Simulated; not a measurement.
# Worked calculation: p-channel MOS with a buried SiGe layer: buried and surface channels

Numbers from a small program (`OMP_NUM_THREADS=1 python calculate.py 2042071 2042072 out.jsonl`; about 0.02 s on one thread of a shared Intel Xeon 2.30GHz). Printed values are rounded.

Gate, insulator, undoped silicon cap (tc), undoped SiGe layer (tw), n-type body with full ionisation. One permittivity for all semiconductor layers. u is the upward band bending at the top of the SiGe layer, where the buried holes p2 sit as a sheet; the surface holes p1 sit at the insulator. Each sheet is one two-dimensional band: p = D Vt ln(1 + exp(eta)), D = m m0 q/(pi hbar^2). E0 = Eg - Vt ln(Nc/Nd) is the height of the Fermi level above the valence edge in the neutral body. Cox = eps0 eox/tox.

Inputs (values chosen for the exercise); band and dielectric values close to those of silicon: temperature T = 300 K; band gap Eg = 1.12 eV; relative permittivity eps_r = 11.7; conduction-band density of states at T Nc = 2.84e19 cm^-3; relative permittivity of the gate insulator (close to hafnium oxide) eox = 22; insulator thickness tox = 5.4 nm; donor density of the body below the channel Nd = 6.2e17 cm^-3; flat-band voltage Vfb = 0.6 V; germanium fraction of the buried layer x = 0.47; valence-band offset per unit of x kv = 0.72 eV; silicon cap thickness tc = 5.9 nm; thickness of the SiGe layer tw = 4.3 nm; density-of-states mass of holes at the surface m1 = 0.48 m0; density-of-states mass of holes in the SiGe m2 = 0.2 m0; hole mobility at the surface u1 = 92 cm^2/(V s); hole mobility in the SiGe u2 = 270 cm^2/(V s); quantisation energy, taken equal in both channels Eq = 0.02 eV; gate voltage Vg = -0.63 V.

Constants: q = 1.602176634e-19 C, kB = 1.380649e-23 J/K, hbar = 1.054571817e-34 J s, m0 = 9.1093837015e-31 kg, Vt = kB T/q, eps0 = 8.8541878128e-14 F/cm where lengths are in cm. Results are converted to the units shown.

Range of the model: Fixed quantisation energies and sheet charges are rough: real levels rise with the field, and thin caps let the two channels merge.

## Starting value

u = 0.73 V.

u at the start = 0.73 V

## Iteration 1: new u

Depletion below the SiGe: u - Vt = q Nd W^2/(2 eps0 eps_r) + q Nd W tw/(eps0 eps_r); N_dep = Nd W; eta2 = (u + kv x - Eq - E0)/Vt; us = u + q (N_dep + p2) tc/(eps0 eps_r); eta1 = (us - Eq - E0)/Vt; Vg = Vfb - us - q (N_dep + p1 + p2)/Cox. Newton step u(new) = u - (Vg(u) - Vg)/s, s = dVg/du by central differences over 1e-6 V.

W = 34.2638 nm
N_dep = 2.12436e12 cm^-2
p2 = 2.92361e12 cm^-2
us = 1.19062 V
p1 = 2.99906e13 cm^-2
Vg(u) = -2.14687 V
s = -70.0724
u after iteration 1 = 0.708353 V

## Iteration 2: new u

As before.

W = 33.6739 nm
N_dep = 2.08778e12 cm^-2
p2 = 1.74467e12 cm^-2
us = 1.05806 V
p1 = 5.56328e12 cm^-2
Vg(u) = -0.875374 V
s = -39.0433
u after iteration 2 = 0.702068 V

## Course of the iteration

Stop when the step is below 1e-10 V, or after 40 iterations.

Course of the iteration:

| iteration | u before the step (V) | step (V) |
|---|---|---|
| 1 | 0.73 | -0.0216 |
| 2 | 0.708353 | -6.28e-3 |
| 3 | 0.702068 | -2.42e-3 |
| 4 | 0.699647 | -3.50e-4 |
| 5 | 0.699297 | -6.31e-6 |
| 6 | 0.699291 | -2.00e-9 |
| 7 | 0.699291 | < 1e-14 |

Converged in 7 iterations.

## Hole sheets and mean mobility

converged u = 0.699291 V

Depletion below the SiGe: u - Vt = q Nd W^2/(2 eps0 eps_r) + q Nd W tw/(eps0 eps_r); N_dep = Nd W; eta2 = (u + kv x - Eq - E0)/Vt; us = u + q (N_dep + p2) tc/(eps0 eps_r); eta1 = (us - Eq - E0)/Vt; Vg = Vfb - us - q (N_dep + p1 + p2)/Cox. Share p2/(p1 + p2); mean mobility (u1 p1 + u2 p2)/(p1 + p2); field in the cap q (N_dep + p2)/(eps0 eps_r).

p2 = 1.35816e12 cm^-2
p1 = 1.47064e12 cm^-2
share in the SiGe = 48.0118 %
mean mobility = 177.461 cm^2/(V s)
field in the cap = 0.530552 MV/cm
drop across the cap = 0.313026 V

The drop across the cap is 0.925 of the offset kv x = 0.338 eV, so the surface is the shallower well for holes.
